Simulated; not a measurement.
# Interface traps by the conductance method, a continuum of levels: what changes with what

MOS capacitor on an n-type substrate; psi is the band bending, negative in depletion; only majority carriers are counted. The traps exchange electrons with the conduction band; their admittance lies in parallel with Cd, and that pair in series with Cox and Rs. w = 2 pi f.

Values chosen for this exercise; band and dielectric values close to those of 4H silicon carbide:
```
symbol    value         unit                              meaning
T           250            K                          temperature
eps_r       9.6                             relative permittivity
Nd       4.1e17        cm^-3                        donor density
EOT         3.5           nm           equivalent oxide thickness
ps       -0.153            V                     band bending psi
sn      3.4e-17         cm^2  capture cross-section for electrons
vth       1.7e7         cm/s                     thermal velocity
Dit      5.2e10  cm^-2 eV^-1               interface trap density
Rs            0     ohm cm^2         series resistance times area
```

Constants: q = 1.602176634e-19 C, kB = 1.380649e-23 J/K, Vt = kB T/q, eps0 = 8.8541878128e-14 F/cm where lengths are in cm. Results are converted to the units shown.

Each table varies one quantity; the others keep the values above.

## Sensitivity to the trap density

At the peak frequency, f = 61506 Hz. Cox = 3.9 eps0/EOT, LD = sqrt(eps0 eps_r Vt/(q Nd)), u = psi/Vt, Cd = (eps0 eps_r/(sqrt(2) LD)) |exp(u) - 1|/sqrt(exp(u) - u - 1); ns = Nd exp(u); tau = 1/(sn vth ns), Cit = q Dit (Dit per eV). With x = w tau: Gp/w = Cit ln(1 + x^2)/(2 x), Cp = Cd + Cit arctan(x)/x. Z = Rs + 1/(i w Cox) + 1/(Gp + i w Cp); the bridge reads 1/Z = Gm + i w Cm. Ignoring Rs: Gp/w = w Cox^2 Gm/[Gm^2 + w^2 (Cox - Cm)^2].

Sensitivity to the trap density:

| Dit (cm^-2 eV^-1) | Cit/Cox | Gp/w (nF/cm^2) | Cm (nF/cm^2) | Gm/w (nF/cm^2) |
|---|---|---|---|---|
| 1.4e9 | 2.273e-4 | 0.09025 | 314.0 | 0.04195 |
| 3.4e9 | 5.521e-4 | 0.2192 | 314.1 | 0.1019 |
| 8.1e9 | 0.001315 | 0.5222 | 314.3 | 0.2425 |
| 1.9e10 | 0.003085 | 1.225 | 314.7 | 0.5681 |
| 4.6e10 | 0.007470 | 2.965 | 315.8 | 1.371 |
| 1.1e11 | 0.01786 | 7.091 | 318.5 | 3.252 |
| 2.6e11 | 0.04222 | 16.76 | 324.6 | 7.547 |
| 6.3e11 | 0.1023 | 40.61 | 339.6 | 17.48 |
| 1.5e12 | 0.2436 | 96.70 | 373.2 | 37.52 |

Gp/w is proportional to Dit, while the reading Gm/w rises from 0.0419 to 37.5 nF/cm^2, as Dit^(1.00) between the first two rows and Dit^(0.88) between the last two.

## Admittance against frequency

Same model as above.

Admittance against frequency:

| f (Hz) | x | Gp/w (nF/cm^2) | Cp (nF/cm^2) | Cm (nF/cm^2) | Gm/w (nF/cm^2) | extracted Gp/w (nF/cm^2) |
|---|---|---|---|---|---|---|
| 720 | 0.02318 | 0.09654 | 468.8 | 317.8 | 0.04437 | 0.09654 |
| 1600 | 0.05151 | 0.2143 | 468.8 | 317.8 | 0.09849 | 0.2143 |
| 3600 | 0.1159 | 0.4796 | 468.7 | 317.8 | 0.2204 | 0.4796 |
| 8200 | 0.2640 | 1.063 | 468.6 | 317.7 | 0.4887 | 1.063 |
| 18000 | 0.5795 | 2.081 | 468.0 | 317.4 | 0.9576 | 2.081 |
| 41000 | 1.320 | 3.184 | 466.3 | 316.6 | 1.468 | 3.184 |
| 93000 | 2.994 | 3.199 | 463.9 | 315.5 | 1.480 | 3.199 |
| 2.1e5 | 6.761 | 2.368 | 462.2 | 314.7 | 1.098 | 2.368 |
| 4.7e5 | 15.13 | 1.497 | 461.3 | 314.3 | 0.6951 | 1.497 |
| 1.1e6 | 35.42 | 0.8392 | 460.8 | 314.1 | 0.3899 | 0.8392 |
| 2.4e6 | 77.27 | 0.4687 | 460.6 | 314.0 | 0.2178 | 0.4687 |

Gp/w goes from 0.0965 through a maximum of 3.20 (at f = 93000 Hz among the rows listed) to 0.469 nF/cm^2; the exact peak is 3.35 nF/cm^2 at 61500 Hz. Cp falls from 469 towards Cd = 460 nF/cm^2 as the traps cease to follow. Among the rows the measured Gm/w is largest at 93000 Hz.

A small program, about 0.01 s, one thread, Intel Xeon 2.30GHz (shared host): `OMP_NUM_THREADS=1 python calculate.py 2030049 2030050 out.jsonl`

Run time: the run behind this needed under 0.01 s of wall time on one thread of Intel Xeon at 2.3 GHz. The machine was shared, so the time is rough.
